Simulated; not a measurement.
Inside a calculation. Model: speciation in dilute and buffered hydrofluoric acid, oxide etch rate and bath loading. Computed by a small Python program that keeps every step. Command: `OMP_NUM_THREADS=1 python calculate.py 3120804 3120805 out.jsonl hfetch walk`. One thread of a shared host (Intel(R) Xeon(R) Processor @ 2.30GHz), about 0.01 s of CPU time with the checks. Intermediate numbers are printed to about 5 digits and carried at full precision; extremes and crossings named in words are read from the listed rows.

Concentrations stand for activities, NH4+ and Cl- are spectators, and water ionisation is neglected. H, F and HF2 denote the ions H+, F- and HF2-. The base temperature is 298 K.

Inputs (values chosen for the exercise, of the order of those for thermal oxide at room temperature):
```
quantity                            value            unit
HF added                              2.4           mol/L
NH4F added                            6.7           mol/L
HCl added                               0           mol/L
K1 = [H][F]/[HF]                 0.000617           mol/L
K2 = [HF2]/([HF][F])                 4.49           L/mol
K3 = [H2F2]/[HF]^2                   2.99           L/mol
rate constant of neutral HF k_a        13  nm L/(min mol)
rate constant of HF2 k_b               64  nm L/(min mol)
activation energy                     0.4              eV
temperature error                     2.2               K
oxide removed per wafer                32              nm
wafer diameter                         15              cm
bath volume                            20               L
wafers processed                     1000               -
```

Constants: k_B = 8.617333262e-05 eV/K.

## One trial

Fluoride balance: [HF] + [F] + 2 [HF2] + 2 [H2F2] = HF added + NH4F added. Acid balance: [H] + [HF] + [HF2] + 2 [H2F2] = HF added + HCl added. For a trial [H], [HF] = [H][F]/K1, and the fluoride balance is a quadratic in [F]. Take pH = 3. The residual is the left side of the acid balance less the right.

[F] = 0.50677 mol/L

[HF] = 0.82134 mol/L

[HF2] = 1.8689 mol/L

[H2F2] = 2.0171 mol/L

residual = 4.3254 mol/L

The residual is positive: the trial holds too much acid, so the pH lies above 3.

## Bisection in pH

Ten halvings of the interval from -1 to 7; a positive residual moves the lower end up.

Steps:
```
step      low      high  trial pH  residual (mol/L)
1     -1.0000  7.000000    3.0000        4.3254e+00
2      3.0000  7.000000    5.0000       -3.5567e-01
3      3.0000  5.000000    4.0000        1.6220e+00
4      4.0000  5.000000    4.5000        6.2563e-01
5      4.5000  5.000000    4.7500        1.3640e-01
6      4.7500  5.000000    4.8750       -1.0994e-01
7      4.7500  4.875000    4.8125        1.3279e-02
8      4.8125  4.875000    4.8438       -4.8332e-02
9      4.8125  4.843750    4.8281       -1.7525e-02
10     4.8125  4.828125    4.8203       -2.1220e-03
```

## Equilibrium

The root is refined to 1e-13 in pH = -log10 [H].

pH = 4.8192

[F] = 4.4828 mol/L

[HF] = 0.11016 mol/L

[HF2] = 2.2173 mol/L

[H2F2] = 0.036284 mol/L

The largest share of the fluorine, 49 %, is in F-. Caution: at ionic strengths above about 0.5 mol/L activities differ much from concentrations, so pH and rates are only indicative.

## Etch rate

Rate = k_a ([HF] + 2 [H2F2]) + k_b [HF2], an empirical two-term form. Time = oxide/rate; a temperature error changes the rate by exp((E_a/k_B)(1/298 - 1/(298 + error))) - 1.

etch rate = 144.28 nm/min

share of HF2 in the rate = 98.354 %

etch time = 13.307 s

rate change from the temperature error = 12.092 %

## Trading HF for NH4F at fixed fluoride

Total fluoride is held at HF + NH4F added, without HCl; x is the share added as HF.

Against x:
```
x         pH  [F] (mol/L)  [HF] (mol/L)  [HF2] (mol/L)  rate (nm/min)
0.05  6.0443   8.2029e+00        0.0120         0.4421          28.46
0.15  5.3616   6.4276e+00        0.0453         1.3074          84.42
0.30  4.6514   3.9001e+00        0.1410         2.4700         161.46
0.40  4.1865   2.4998e+00        0.2637         2.9602         198.29
0.50  3.7641   1.5480e+00        0.4319         3.0022         212.26
0.60  3.4183   9.7891e-01        0.6055         2.6615         206.71
0.75  2.9668   4.7836e-01        0.8370         1.7977         180.39
0.90  2.4043   1.6191e-01        1.0345         0.7520         144.77
1.00  1.1815   1.0725e-02        1.1446         0.0551         120.26
```

[HF2] is largest at x = 0.5 and the rate at x = 0.5 among these rows; HF2 needs both HF and F. At its best the mixture etches 1.77 times as fast as HF alone.

## Bath loading

Loading: SiO2 + 6 HF -> 2 H + SiF6(2-) + 2 H2O. With y mol/L of oxide dissolved, 6 y of fluoride is bound and 4 y of acid is used up: the balances use fluoride - 6 y and acid - 4 y. y = wafers x area x thickness x 0.03745 mol/cm^3/volume, one face of each wafer.

oxide dissolved y = 1.0589 mmol/L

pH after loading = 4.8203

rate after loading = 144.04 nm/min

change of the rate = -0.16955 %

Checks made by the program: charge balance [H] + [NH4] = [F] + [HF2] + [Cl] (relative difference below 1e-10).
